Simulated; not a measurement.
# Interstitial-substitutional diffusion of a fast metal impurity in a wafer (kick-out and dissociative mechanisms), step by step

A worked calculation. Computed by a small Python program that keeps every step. Command: `OMP_NUM_THREADS=1 python calculate.py 3027855 3027856 out.jsonl kickout walk`. One thread of a shared host (Intel(R) Xeon(R) Processor @ 2.30GHz), about 0.2 s of CPU time with the checks. Intermediate numbers are printed to about 6 digits and carried at full precision; extremes and crossings named in words are read from the listed rows.

The metal moves as an interstitial A_i and dissolves on lattice sites either by kicking out a self-interstitial (A_i = A_s + I) or by filling a vacancy (A_i + V = A_s). With A_i at its solubility, local equilibrium and c = C_s/C_s*, self-interstitials and vacancies obey C_I/C_I* = 1/c and C_V/C_V* = c.

Inputs (values chosen for the exercise, loosely like those of a heavy transition metal in silicon): prefactor of D_i C_i* = 6.7e+22 1/(cm s); energy of D_i C_i* = 3.1 eV; prefactor of D_I C_I* = 1.5e+26 1/(cm s); energy of D_I C_I* = 4.95 eV; prefactor of D_V C_V* = 5.4e+22 1/(cm s); energy of D_V C_V* = 4.12 eV; prefactor of the solubility C_s* = 2.5e+24 1/cm^3; energy of C_s* = 2.13 eV; temperature T = 900 C; wafer thickness d = 525 um; time t = 6300 s.

Constants: k_B = 8.617333262e-05 eV/K.

## Effective diffusivities

Each transport product and the solubility is prefactor x exp(-energy/(k_B T)). D_A = D_i C_i*/C_s*, D_K = D_I C_I*/C_s*, D_F = D_V C_V*/C_s*. Temperatures in kelvin are T(C) + 273.15.

solubility C_s* = 1.76846e+15 1/cm^3

D_A = 1.82422e-06 cm^2/s

D_K = 4.60903e-11 cm^2/s

D_F = 6.10295e-11 cm^2/s

D_A is 17000 times D_K + D_F: in a crystal free of sinks, and as long as D_K/c stays well below D_A, the removal of self-interstitials or the supply of vacancies limits its uptake.

## Diffusivity against concentration

In defect-free silicon dc/dt = d/dx [(D_K/c^2 + D_F) dc/dx], c = 1 at both faces. D_K = D_I C_I*/C_s* and D_F = D_V C_V*/C_s*. The two terms are equal at c* = sqrt(D_K/D_F). Take c = 1, 0.5, 0.2, 0.1, 0.03 and 0.01.

c* = 0.869030

Effective diffusivity (cm^2/s):
```
c     kick-out term        total
1.00    4.60903e-11  1.07120e-10
0.50    1.84361e-10  2.45391e-10
0.20    1.15226e-09  1.21329e-09
0.10    4.60903e-09  4.67006e-09
0.03    5.12115e-08  5.12725e-08
0.01    4.60903e-07  4.60964e-07
```

## Closed forms

Pure kick-out: the centre rises as c_m = (2/d) sqrt(pi D_K t) while c_m is small. Pure dissociative or sink-rich cases give erfc profiles with depth 2 sqrt(D_F t) or 2 sqrt(D_A t). The short time that the interstitial metal needs to fill the wafer is neglected.

centre value c_m, closed form = 0.0363849

depth 2 sqrt(D_F t) = 12.4014 um

depth 2 sqrt(D_A t) = 2144.07 um

Caution: the depth 2 sqrt(D_A t) exceeds half the wafer, so in a sink-rich wafer the profiles from the two faces overlap and a single erfc no longer holds.

## Profile at time t

Numerical solution on half the wafer: 70 cells graded towards the face (edges at (d/2)(j/70)^2.5), flux = -gradient of the potential u = -D_K/c + D_F c, start c = 1e-4, stiff integration with tolerance 1e-6; results hold three digits (further zeros are padding). Metal per area = 2 C_s* x integral of c over the half wafer.

Profile:
```
depth (um)       c  erfc with D_F alone
0.53         0.928                0.952
1.3          0.832                0.882
2.6          0.695                0.767
7.9           0.38                0.368
26           0.146              0.00303
52          0.0846               < 1e-7
100         0.0538               < 1e-7
180         0.0397               < 1e-7
250         0.0366               < 1e-7
```

centre value c, numerical = 0.0365

metal dissolved per area = 7.65e+12 1/cm^2

c drops to 0.38 within 3 % of the half thickness and is 0.0365 at the centre: a U-shaped profile, since D_K/c^2 is small at the faces and large inside. The closed form gives 0.0364 at the centre.

Checks made by the program: numerical centre value without vacancies against the square-root law, at c_m = 0.03 (relative difference 3e-03).
